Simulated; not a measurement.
Inside a calculation. Model: speciation in dilute and buffered hydrofluoric acid, oxide etch rate and bath loading. Computed by a small Python program that keeps every step. Command: `OMP_NUM_THREADS=1 python calculate.py 3120136 3120137 out.jsonl hfetch walk`. One thread of a shared host (Intel(R) Xeon(R) Processor @ 2.30GHz), about 0.01 s of CPU time with the checks. Intermediate numbers are printed to about 6 digits and carried at full precision; extremes and crossings named in words are read from the listed rows.

Concentrations stand for activities, NH4+ and Cl- are spectators, and water ionisation is neglected. H, F and HF2 denote the ions H+, F- and HF2-. The base temperature is 298 K.

Inputs (values chosen for the exercise, of the order of those for thermal oxide at room temperature): HF added = 0.043 mol/L; NH4F added = 0 mol/L; HCl added = 0 mol/L; K1 = [H][F]/[HF] = 0.000646 mol/L; K2 = [HF2]/([HF][F]) = 3.97 L/mol; K3 = [H2F2]/[HF]^2 = 0 L/mol; rate constant of neutral HF k_a = 8.8 nm L/(min mol); rate constant of HF2 k_b = 57 nm L/(min mol); activation energy = 0.38 eV; temperature error = 2.9 K; oxide removed per wafer = 49 nm; wafer diameter = 15 cm; bath volume = 20 L; wafers processed = 50.

Constants: k_B = 8.617333262e-05 eV/K.

## One trial

Fluoride balance: [HF] + [F] + 2 [HF2] + 2 [H2F2] = HF added + NH4F added. Acid balance: [H] + [HF] + [HF2] + 2 [H2F2] = HF added + HCl added. For a trial [H], [HF] = [H][F]/K1, and the fluoride balance is a quadratic in [F]. Take pH = 3. The residual is the left side of the acid balance less the right.

[F] = 0.0156887 mol/L

[HF] = 0.0242860 mol/L

[HF2] = 0.00151264 mol/L

[H2F2] = 0 mol/L

residual = -0.0162014 mol/L

The residual is negative, so the pH lies below 3.

## Bisection in pH

Ten halvings of the interval from -1 to 7; a positive residual moves the lower end up.

Steps:
```
step        low     high  trial pH  residual (mol/L)
1     -1.000000  7.00000   3.00000      -1.62014e-02
2     -1.000000  3.00000   1.00000       9.96780e-02
3      1.000000  3.00000   2.00000       7.03679e-03
4      2.000000  3.00000   2.50000      -4.75627e-03
5      2.000000  2.50000   2.25000       6.85602e-04
6      2.250000  2.50000   2.37500      -2.07160e-03
7      2.250000  2.37500   2.31250      -7.10014e-04
8      2.250000  2.31250   2.28125      -1.75962e-05
9      2.250000  2.28125   2.26562       3.32504e-04
10     2.265625  2.28125   2.27344       1.57098e-04
```

## Equilibrium

The root is refined to 1e-13 in pH = -log10 [H].

pH = 2.28046

[F] = 0.00456972 mol/L

[HF] = 0.0370847 mol/L

[HF2] = 6.72783e-04 mol/L

[H2F2] = 0 mol/L

The largest share of the fluorine, 86 %, is in HF.

## Etch rate

Rate = k_a ([HF] + 2 [H2F2]) + k_b [HF2], an empirical two-term form. Time = oxide/rate; a temperature error changes the rate by exp((E_a/k_B)(1/298 - 1/(298 + error))) - 1.

etch rate = 0.364694 nm/min

share of HF2 in the rate = 10.5153 %

etch time = 8061.55 s

rate change from the temperature error = 15.3288 %

## Trading HF for NH4F at fixed fluoride

Total fluoride is held at HF + NH4F added, without HCl; x is the share added as HF.

Against x:
```
x          pH  [F] (mol/L)  [HF] (mol/L)  [HF2] (mol/L)  rate (nm/min)
0.05  4.53648    0.0405848     0.0018266     0.00029431       0.032850
0.15  3.99940    0.0358588     0.0055585     0.00079131       0.094020
0.30  3.59821    0.0290446     0.0113402     0.00130760       0.174327
0.40  3.39778    0.0246999     0.0152996     0.00150026       0.220151
0.50  3.21627    0.0205331     0.0193175     0.00157469       0.259752
0.60  3.04084    0.0165737     0.0233532     0.00153658       0.293093
0.75  2.77077    0.0111500     0.0292596     0.00129519       0.331310
0.90  2.47874    0.0067037     0.0344619     0.00091716       0.355543
1.00  2.28046    0.0045697     0.0370847     0.00067278       0.364694
```

[HF2] is largest at x = 0.5 and the rate at x = 1 among these rows; HF2 needs both HF and F.

## Bath loading

Loading: SiO2 + 6 HF -> 2 H + SiF6(2-) + 2 H2O. With y mol/L of oxide dissolved, 6 y of fluoride is bound and 4 y of acid is used up: the balances use fluoride - 6 y and acid - 4 y. y = wafers x area x thickness x 0.03745 mol/cm^3/volume, one face of each wafer.

oxide dissolved y = 0.0810700 mmol/L

pH after loading = 2.27608

rate after loading = 0.360431 nm/min

change of the rate = -1.16889 %

Checks made by the program: charge balance [H] + [NH4] = [F] + [HF2] + [Cl] (relative difference below 1e-10).
